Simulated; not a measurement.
Inside a calculation. Model: current of a Schottky diode by thermionic-emission-diffusion theory, and its read-back from I-V-T and C-V data. Computed by a small Python program that keeps every step. Command: `OMP_NUM_THREADS=1 python calculate.py 3021813 3021814 out.jsonl schottky walk`. One thread of a shared host (Intel(R) Xeon(R) Processor @ 2.30GHz), about 0.01 s of CPU time with the checks. Intermediate numbers are printed to about 6 digits and carried at full precision; extremes and crossings named in words are read from the listed rows.

Full ionisation, no tunnelling, no recombination current. V is the voltage across the junction itself, forward positive.

Inputs (values chosen for the exercise, modelled on n-type Ga2O3): Richardson constant A* = 32 A/(cm^2 K^2); effective density of states at 300 K, N_c = 3.8e+18 1/cm^3; permittivity eps = 10.2; mobility mu = 150 cm^2/(V s); barrier without image force phi_0 = 1.35 eV; doping N = 3.6e+15 1/cm^3; series resistance R_s = 6.7 milliohm cm^2; junction voltage V = 0.61 V; temperature T = 250 K.

Barrier: uniform.

Constants: k_B = 8.617333262e-05 eV/K; e = 1.602176634e-19 C; eps_0 = 8.8541878128e-12 F/m.

## Barrier at the given bias

N_c(T) = N_c (T/300 K)^(3/2); V_bi = phi_0 - (k_B T/e) ln(N_c(T)/N); surface field F = sqrt(2 e N (V_bi - V - k_B T/e)/(eps eps_0)); image lowering d_phi = sqrt(e F/(4 pi eps eps_0)); effective barrier phi = phi_0 - d_phi.

built-in voltage V_bi = 1.20591 V

surface field F = 27.0858 kV/cm

image lowering = 19.5545 meV

effective barrier phi = 1.33045 eV

## Current

Collection velocity v_R = A* T^2/(e N_c(T)); diffusion velocity v_D = mu F; J = e N_c(T) v_R/(1 + v_R/v_D) exp(-phi/k_B T) [exp(e V/k_B T) - 1]. Terminal voltage V + J R_s.

v_R = 4.31825e+06 cm/s

v_D = 4.06287e+06 cm/s

current density J = 2.90415e-09 A/cm^2

terminal voltage = 0.610000 V

v_D/v_R = 0.941: both steps matter.

## Read-back from the I-V curve

Ideality n = (e/k_B T)/(d ln J/dV) by a central difference of +/- 1 mV; J_0 = J exp(-e V/(n k_B T)); apparent barrier phi_IV = k_B T ln(A* T^2/J_0); a C-V plot gives phi_CV = phi_0, the mean without lowering.

ideality factor n = 1.01851

extrapolated J_0 = 2.45159e-21 A/cm^2

apparent barrier phi_IV = 1.33496 eV

phi_CV - phi_IV = 15.0413 meV

n exceeds 1 because forward bias lowers the field, which weakens the image lowering and v_D.

## Temperature series and Richardson plot

A least-squares line of ln(J_0/T^2) against 1/(k_B T) gives a barrier (minus the slope) and a Richardson constant (exp of the intercept).

At the same junction voltage:
```
T (K)  1/k_B T (1/eV)        n  J_0 (A/cm^2)  phi_IV (eV)  ln(J_0/T^2)
200           58.0226  1.01506   3.42253e-28      1.33232     -73.8386
250           46.4181  1.01851   2.45159e-21      1.33496     -58.5005
300           38.6817  1.02273   9.70180e-17      1.33771     -48.2792
350           33.1558  1.02792   1.95562e-13      1.34048     -40.9788
400           29.0113  1.03441   6.11686e-11      1.34313     -35.5003
450           25.7878  1.04265   5.52745e-09      1.34551     -31.2320
```

barrier from the Richardson plot = 1.32160 eV

Richardson constant from the plot = 17.1813 A/(cm^2 K^2)

From 200 to 450 K n goes from 1.015 to 1.043 and phi_IV from 1.332 to 1.346 eV. The plot returns 1.322 eV against phi_0 = 1.35 and a constant 0.537 times the true A*: the diffusion step lowers the prefactor.

## Forward curve with series resistance

Terminal voltage V + J R_s; apparent ideality from neighbouring rows, (e/k_B T) dV_terminal/d ln J.

Forward curve; the last column belongs to the interval up to the next row:
```
V (V)   J (A/cm^2)  terminal voltage (V)  apparent n
0.291  1.33372e-15               0.29100     1.01262
0.404  2.36947e-13               0.40400     1.01463
0.517  4.16655e-11               0.51700     1.01743
0.630  7.22340e-09               0.63000     1.02156
0.743  1.22646e-06               0.74300     1.02830
0.856  2.01356e-04               0.85600     1.04294
0.968  2.96924e-02               0.96820     1.31370
1.080  3.73420e+00               1.10502           -
```

The resistance takes over where J R_s exceeds k_B T/e, at J = 3.22 A/cm^2, which these rows hardly reach.

Checks made by the program: v_D = mu F against the drift-diffusion integral over the parabolic barrier, a ratio 2 y Dawson(y) with y^2 = (V_bi - V)/(k_B T/e) - 1 (relative difference 2e-02).
